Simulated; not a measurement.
Inside a calculation. Model: interface traps by the conductance method, a continuum of levels.

Numbers from a small program (`OMP_NUM_THREADS=1 python calculate.py 2030136 2030137 out.jsonl`; about 0.01 s on one thread of a shared Intel Xeon 2.30GHz). Printed values are rounded.

MOS capacitor on an n-type substrate; psi is the band bending, negative in depletion; only majority carriers are counted. The traps exchange electrons with the conduction band; their admittance lies in parallel with Cd, and that pair in series with Cox and Rs. w = 2 pi f.

Parameters, values chosen for the exercise; band and dielectric values close to those of silicon:
- T = 300 K (temperature)
- eps_r = 11.6 (relative permittivity)
- Nd = 1.4e17 cm^-3 (donor density)
- EOT = 29 nm (equivalent oxide thickness)
- ps = -0.144 V (band bending psi)
- sn = 2.7e-16 cm^2 (capture cross-section for electrons)
- vth = 2.3e7 cm/s (thermal velocity)
- Dit = 2.6e12 cm^-2 eV^-1 (interface trap density)
- Rs = 0 ohm cm^2 (series resistance times area)
- f = 4.4e5 Hz (signal frequency)

Constants: q = 1.602176634e-19 C, kB = 1.380649e-23 J/K, Vt = kB T/q, eps0 = 8.8541878128e-14 F/cm where lengths are in cm. Results are converted to the units shown.

## Capacitances and time constant

Cox = 3.9 eps0/EOT, LD = sqrt(eps0 eps_r Vt/(q Nd)), u = psi/Vt, Cd = (eps0 eps_r/(sqrt(2) LD)) |exp(u) - 1|/sqrt(exp(u) - u - 1); ns = Nd exp(u); tau = 1/(sn vth ns), Cit = q Dit (Dit per eV).

Cox = 119.0736 nF/cm^2
Cd = 310.9250 nF/cm^2
ns = 5.333773e14 cm^-3
tau = 3.019075e-7 s
Cit = 416.5659 nF/cm^2

## Parallel conductance and capacitance

With x = w tau: Gp/w = Cit ln(1 + x^2)/(2 x), Cp = Cd + Cit arctan(x)/x.

x = 0.8346539
Gp/w = 131.9225 nF/cm^2
Cp = 658.0494 nF/cm^2

The peak of Gp/w lies at x = 1.98 with the height 0.402 Cit; this frequency gives 0.317 Cit.

## What the bridge reads

Z = Rs + 1/(i w Cox) + 1/(Gp + i w Cp); the bridge reads 1/Z = Gm + i w Cm.

Cm = 101.3397 nF/cm^2
Gm/w = 3.010452 nF/cm^2

## Extraction from the readings

Ignoring Rs: Gp/w = w Cox^2 Gm/[Gm^2 + w^2 (Cox - Cm)^2].

extracted Gp/w = 131.9225 nF/cm^2

With Rs = 0 this returns Gp/w exactly.
